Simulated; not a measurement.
Photoconductance decay in a wafer: bulk and surface recombination modes, and iron detection by pair splitting. From drop of the lifetime back to iron density [Fe]. Computed by a small Python program. Command: `OMP_NUM_THREADS=1 python calculate.py 3110813 3110814 out.jsonl pcd inv`. One thread of a shared host (Intel(R) Xeon(R) Processor @ 2.30GHz), about 0.07 s of CPU time with the checks.

Both faces of the wafer have the same S; injection is low and all coefficients are constant. x runs from -W/2 to W/2.

Inputs (values chosen for the exercise, modelled on p-type silicon): thickness W = 725 micrometre; diffusivity D = 21.5 cm^2/s; bulk lifetime tau_b without iron = 9.6 microsecond; surface recombination velocity S = 27 cm/s; electron cross section of Fe_i = 3.2e-15 cm^2; effective electron cross section of FeB = 2.3e-16 cm^2; thermal velocity v_th = 1.1e+07 cm/s.

Method:
- Even modes cos(a x) obey b tan b = S W/(2 D) with b = a W/2, odd modes sin(a x) obey -b cot b = S W/(2 D); each decays at the rate 1/tau_b + D a^2.
- tau_eff is the decay time of the first mode. The surface time is 1/(D a^2) of that mode; shortcuts for it are W/(2 S), W^2/(pi^2 D) and their sum, whose error is sum/surface time - 1.
- Low-injection rates add: 1/tau = 1/tau_eff + v_th sigma [Fe], with sigma of FeB before and of Fe_i after the pairs are split; [Fe] = C (1/tau_after - 1/tau_before), C = 1/(v_th (sigma_i - sigma_FeB)); a 1 % change needs about [Fe] = 0.01 C/tau_eff. The value for FeB is an effective one that includes re-emission from its level.

Problem. A run gave the result below. Find the iron density [Fe], known to lie between 2.3e+11 and 8e+11 1/cm^3.

drop of the lifetime = 12.26771 %

Solution.

Each step takes the trial c = (a f_b - b f_a)/(f_b - f_a), f being the result less the target and a, b, c the logarithms of the listed values; c replaces end b, the old b replaces a if the sign of f changed, and otherwise f_a is halved.

Scan of the range:
```
iron density [Fe] (1/cm^3)  drop of the lifetime (%)
2.30e+11                                      6.6499
2.83e+11                                      8.0493
3.48e+11                                      9.7048
4.29e+11                                     11.6794
5.28e+11                                     13.9690
6.50e+11                                     16.6188
8.00e+11                                     19.6422
```

False position (Illinois rule, in the logarithm of the input) inside the bracket:
```
step        end a        end b        trial  drop of the lifetime (%)
1     4.29000e+11  5.28000e+11  4.52509e+11                   12.2351
2     5.28000e+11  4.52509e+11  4.53825e+11                   12.2660
3     5.28000e+11  4.53825e+11  4.53967e+11                   12.2693
4     4.53825e+11  4.53967e+11  4.53900e+11                   12.2677
5     4.53967e+11  4.53900e+11  4.53900e+11                   12.2677
```

Drop of the lifetime rises at every point of a 13-point scan of the range (every second point is shown), so one value fits; it is bracketed by 4.29e11 and 5.28e11. Answer: iron density [Fe] = 4.539e11 1/cm^3.
